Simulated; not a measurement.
# Changing the wafers processed

Model: speciation in dilute and buffered hydrofluoric acid, oxide etch rate and bath loading. Computed by a small Python program. Command: `OMP_NUM_THREADS=1 python calculate.py 3120130 3120131 out.jsonl hfetch sweep`. One thread of a shared host (Intel(R) Xeon(R) Processor @ 2.30GHz), about 0.01 s of CPU time with the checks.

Concentrations stand for activities, NH4+ and Cl- are spectators, and water ionisation is neglected. H, F and HF2 denote the ions H+, F- and HF2-. The base temperature is 298 K.

Inputs (values chosen for the exercise, of the order of those for thermal oxide at room temperature):
```
quantity,value,unit
HF added,1.7,mol/L
NH4F added,0.74,mol/L
HCl added,0,mol/L
K1 = [H][F]/[HF],0.000649,mol/L
K2 = [HF2]/([HF][F]),4.54,L/mol
K3 = [H2F2]/[HF]^2,0,L/mol
rate constant of neutral HF k_a,12,nm L/(min mol)
rate constant of HF2 k_b,59,nm L/(min mol)
activation energy,0.34,eV
temperature error,0.51,K
oxide removed per wafer,11,nm
wafer diameter,20,cm
bath volume,20,L
```

Constants: k_B = 8.617333262e-05 eV/K.

Method:
- Fluoride balance: [HF] + [F] + 2 [HF2] + 2 [H2F2] = HF added + NH4F added. Acid balance: [H] + [HF] + [HF2] + 2 [H2F2] = HF added + HCl added. For a trial [H], [HF] = [H][F]/K1, and the fluoride balance is a quadratic in [F].
- The root is refined to 1e-13 in pH = -log10 [H].
- Rate = k_a ([HF] + 2 [H2F2]) + k_b [HF2], an empirical two-term form.
- Time = oxide/rate; a temperature error changes the rate by exp((E_a/k_B)(1/298 - 1/(298 + error))) - 1.
- Loading: SiO2 + 6 HF -> 2 H + SiF6(2-) + 2 H2O. With y mol/L of oxide dissolved, 6 y of fluoride is bound and 4 y of acid is used up: the balances use fluoride - 6 y and acid - 4 y. y = wafers x area x thickness x 0.03745 mol/cm^3/volume, one face of each wafer.

One run for each value:
```
wafers processed,change of the rate (%),pH after loading,oxide dissolved y (mmol/L)
10,-1.780e-03,2.259,6.471e-03
30,-5.339e-03,2.259,1.941e-02
100,-1.780e-02,2.259,6.471e-02
300,-5.339e-02,2.259,1.941e-01
1000,-1.780e-01,2.259,6.471e-01
3000,-5.339e-01,2.260,1.941e+00
10000,-1.779e+00,2.261,6.471e+00
```

What does the table show?

Over the rows, change of the rate (%) falls from -0.00178 to -1.78 (exponent d ln y / d ln x about 1.00 throughout); pH after loading rises from 2.2589 to 2.2615; oxide dissolved y (mmol/L) rises from 0.00647 to 6.47 (exponent d ln y / d ln x about 1.0 throughout).

Caution (all rows): at ionic strengths above about 0.5 mol/L activities differ much from concentrations, so pH and rates are only indicative.
